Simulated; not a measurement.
# From tunnel breakdown V_Z back to band gap at 300 K, E_g

Model: band-to-band tunnelling and avalanche in a reverse-biased abrupt junction. Computed by a small Python program. Command: `OMP_NUM_THREADS=1 python calculate.py 3020331 3020332 out.jsonl zener inv`. One thread of a shared host (Intel(R) Xeon(R) Processor @ 2.30GHz), about 0.06 s of CPU time with the checks.

Direct Kane tunnelling in the local field (for indirect gaps the mass is an effective fit) and one ionisation coefficient for both carriers. N is the doping of the light side, or N_A N_D/(N_A + N_D) for the symmetric junction; the built-in voltage is taken as E_g/e.

Inputs (values chosen for the exercise, modelled on GaAs): gap narrowing with temperature, -dE_g/dT = 0.46 meV/K; reduced tunnelling mass m_r = 0.062 m_0; permittivity eps = 12.9; ionisation prefactor a = 2.8e+06 1/cm; ionisation field at 300 K, b = 2.06e+06 V/cm; relative rise of b with temperature = 9 1e-4/K; effective doping N = 1.1e+18 1/cm^3; current density that defines tunnel breakdown, J_0 = 10 A/cm^2; temperature T = 300 K.

Junction: symmetric.

Constants: eps_0 = 8.8541878128e-12 F/m; e = 1.602176634e-19 C; m_0 = 9.1093837015e-31 kg; hbar = 1.054571817e-34 J s.

Method:
- E_g(T) = E_g - (T - 300 K)(-dE_g/dT); b(T) = b [1 + (rise)(T - 300 K)]; w = sqrt(2 eps eps_0 (V_R + E_g/e)/(e N)); F_m = 2 (V_R + E_g/e)/w; the field falls linearly from F_m to 0 on both sides.
- Kane: G(F) = A F^2 exp(-B/F), A = e^2 sqrt(m_r)/(18 pi hbar^2 sqrt(E_g)), B = pi sqrt(m_r) E_g^(3/2)/(2 e hbar), SI units; J = e int G dx x V_R/(V_R + E_g/e), the last factor making J vanish at zero bias; int G dx = (w/F_m) int_0^F_m G dF by 64 Gauss-Legendre points.
- Avalanche: I = (w/F_m) int_0^F_m a exp(-b/F) dF by 64 Gauss-Legendre points, M = 1/(1 - I), breakdown at I = 1.
- V_Z solves J = J_0 and V_A solves I = 1; the lower one is the breakdown voltage; temperature coefficients by a central difference of +/- 10 K.

Problem. A run gave the result below. Find the band gap at 300 K, E_g, known to lie between 0.92 and 1.8 eV.

tunnel breakdown V_Z = 5.30941 V

Solution.

Each step takes the trial c = (a f_b - b f_a)/(f_b - f_a), f being the result less the target and a, b, c the logarithms of the listed values; c replaces end b, the old b replaces a if the sign of f changed, and otherwise f_a is halved.

Scan of the range:
```
band gap at 300 K, E_g (eV)  tunnel breakdown V_Z (V)
0.92                                           1.8293
1.03                                           2.6039
1.15                                           3.6345
1.29                                           5.0995
1.44                                           7.0060
1.61                                           9.6193
1.80                                          13.1517
```

False position (Illinois rule, in the logarithm of the input) inside the bracket:
```
step    end a    end b    trial  tunnel breakdown V_Z (V)
1     1.29000  1.44000  1.30572                   5.28252
2     1.44000  1.30572  1.30771                   5.30603
3     1.44000  1.30771  1.30821                   5.31193
4     1.30771  1.30821  1.30800                   5.30941
5     1.30821  1.30800  1.30800                   5.30941
```

Tunnel breakdown V_Z rises at every point of a 13-point scan of the range (every second point is shown), so one value fits; it is bracketed by 1.29 and 1.44. Answer: band gap at 300 K, E_g = 1.308 eV.

Caution: V_A is below about 5 E_g/e, where the local law understates it, since it ignores the distance a carrier needs to reach the ionisation energy.
